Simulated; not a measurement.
Ellingham lines: oxide stability, oxygen pressures, gas ratios and reactions at interfaces: one step, computed by a small program.

dG = dH - T dS with constant dH and dS, pure solids at unit activity unless said otherwise, pressures in bar. The gas reaction is 2 H2 + O2 -> 2 H2O. Melting, changes of phase, lower oxides and carbides, which would bend or add lines, are left out.

Task: The gas buffer. log10 p(O2) of the gas = dG_gas/(R T ln 10) - 2 log10(ratio); an oxide is in equilibrium with the ratio log10 r* = (dG_gas - dG_oxide)/(2 R T ln 10).

Inputs (values chosen for the exercise, modelled on NiO (oxide 1) and SiO2 (oxide 2)):
```
quantity                                     value       unit
dH of the gas reaction                        -492  kJ/mol O2
dS of the gas reaction                        -110  J/(mol K)
temperature T                                 1150          K
gas ratio supplied, reducing over oxidising  13000          -
```

Reactions per mole of O2: 2 Ni + O2 -> oxide 1; Si + O2 -> oxide 2. Gas buffer: H2/H2O.

dG of oxide 1 = -272.65 kJ/mol O2

dG of oxide 2 = -702.15 kJ/mol O2

Constants: R = 8.314462618 J/(mol K).

Give: dG of the gas reaction; log10 p(O2) of the gas; log10 r* of oxide 1; log10 r* of oxide 2.

Result:

dG of the gas reaction = -365.5 kJ/mol O2

log10 p(O2) of the gas = -24.829

log10 r* of oxide 1 = -2.1086

log10 r* of oxide 2 = 7.6454
